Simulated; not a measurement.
Worked calculation: speciation in dilute and buffered hydrofluoric acid, oxide etch rate and bath loading. Computed by a small Python program that keeps every step. Command: `OMP_NUM_THREADS=1 python calculate.py 3121213 3121214 out.jsonl hfetch walk`. One thread of a shared host (Intel(R) Xeon(R) Processor @ 2.30GHz), about 0.01 s of CPU time with the checks. Intermediate numbers are printed to about 6 digits and carried at full precision; extremes and crossings named in words are read from the listed rows.

Concentrations stand for activities, NH4+ and Cl- are spectators, and water ionisation is neglected. H, F and HF2 denote the ions H+, F- and HF2-. The base temperature is 298 K.

Inputs (values chosen for the exercise, of the order of those for thermal oxide at room temperature):

| quantity | value | unit |
|---|---|---|
| HF added | 0.063 | mol/L |
| NH4F added | 0.055 | mol/L |
| HCl added | 0 | mol/L |
| K1 = [H][F]/[HF] | 0.000734 | mol/L |
| K2 = [HF2]/([HF][F]) | 3.41 | L/mol |
| K3 = [H2F2]/[HF]^2 | 2.75 | L/mol |
| rate constant of neutral HF k_a | 9.6 | nm L/(min mol) |
| rate constant of HF2 k_b | 47 | nm L/(min mol) |
| activation energy | 0.42 | eV |
| temperature error | 2.8 | K |
| oxide removed per wafer | 1.1 | nm |
| wafer diameter | 30 | cm |
| bath volume | 40 | L |
| wafers processed | 1000 | - |

Constants: k_B = 8.617333262e-05 eV/K.

## One trial

Fluoride balance: [HF] + [F] + 2 [HF2] + 2 [H2F2] = HF added + NH4F added. Acid balance: [H] + [HF] + [HF2] + 2 [H2F2] = HF added + HCl added. For a trial [H], [HF] = [H][F]/K1, and the fluoride balance is a quadratic in [F]. Take pH = 3. The residual is the left side of the acid balance less the right.

[F] = 0.0380183 mol/L

[HF] = 0.0517961 mol/L

[HF2] = 0.00671498 mol/L

[H2F2] = 0.00737780 mol/L

residual = 0.0112667 mol/L

The residual is positive: the trial holds too much acid, so the pH lies above 3.

## Bisection in pH

Ten halvings of the interval from -1 to 7; a positive residual moves the lower end up.

Steps:

| step | low | high | trial pH | residual (mol/L) |
|---|---|---|---|---|
| 1 | -1.000000 | 7.0000 | 3.00000 | 1.12667e-02 |
| 2 | 3.000000 | 7.0000 | 5.00000 | -6.07908e-02 |
| 3 | 3.000000 | 5.0000 | 4.00000 | -4.47056e-02 |
| 4 | 3.000000 | 4.0000 | 3.50000 | -2.09359e-02 |
| 5 | 3.000000 | 3.5000 | 3.25000 | -5.08773e-03 |
| 6 | 3.000000 | 3.2500 | 3.12500 | 3.15972e-03 |
| 7 | 3.125000 | 3.2500 | 3.18750 | -9.63147e-04 |
| 8 | 3.125000 | 3.1875 | 3.15625 | 1.10064e-03 |
| 9 | 3.156250 | 3.1875 | 3.17188 | 6.90696e-05 |
| 10 | 3.171875 | 3.1875 | 3.17969 | -4.46991e-04 |

## Equilibrium

The root is refined to 1e-13 in pH = -log10 [H].

pH = 3.17292

[F] = 0.0483716 mol/L

[HF] = 0.0442562 mol/L

[HF2] = 0.00729993 mol/L

[H2F2] = 0.00538617 mol/L

The largest share of the fluorine, 41 %, is in F-.

## Etch rate

Rate = k_a ([HF] + 2 [H2F2]) + k_b [HF2], an empirical two-term form. Time = oxide/rate; a temperature error changes the rate by exp((E_a/k_B)(1/298 - 1/(298 + error))) - 1.

etch rate = 0.871371 nm/min

share of HF2 in the rate = 39.3744 %

etch time = 75.7427 s

rate change from the temperature error = 16.4444 %

## Trading HF for NH4F at fixed fluoride

Total fluoride is held at HF + NH4F added, without HCl; x is the share added as HF.

Against x:

| x | pH | [F] (mol/L) | [HF] (mol/L) | [HF2] (mol/L) | rate (nm/min) |
|---|---|---|---|---|---|
| 0.05 | 4.55519 | 0.110547 | 0.0041943 | 0.00158110 | 0.11551 |
| 0.15 | 4.01751 | 0.096261 | 0.0125965 | 0.00413480 | 0.32364 |
| 0.30 | 3.61646 | 0.076301 | 0.0251406 | 0.00654122 | 0.58216 |
| 0.40 | 3.41607 | 0.063905 | 0.0334015 | 0.00727872 | 0.72166 |
| 0.50 | 3.23349 | 0.052192 | 0.0415352 | 0.00739221 | 0.83726 |
| 0.60 | 3.05397 | 0.041139 | 0.0494979 | 0.00694381 | 0.93090 |
| 0.75 | 2.76183 | 0.025856 | 0.0609578 | 0.00537457 | 1.03400 |
| 0.90 | 2.38872 | 0.012784 | 0.0711608 | 0.00310208 | 1.09631 |
| 1.00 | 2.07648 | 0.006658 | 0.0760652 | 0.00172704 | 1.11689 |

[HF2] is largest at x = 0.5 and the rate at x = 1 among these rows; HF2 needs both HF and F.

## Bath loading

Loading: SiO2 + 6 HF -> 2 H + SiF6(2-) + 2 H2O. With y mol/L of oxide dissolved, 6 y of fluoride is bound and 4 y of acid is used up: the balances use fluoride - 6 y and acid - 4 y. y = wafers x area x thickness x 0.03745 mol/cm^3/volume, one face of each wafer.

oxide dissolved y = 0.0727976 mmol/L

pH after loading = 3.17362

rate after loading = 0.866977 nm/min

change of the rate = -0.504235 %

Checks made by the program: charge balance [H] + [NH4] = [F] + [HF2] + [Cl] (relative difference below 1e-10).
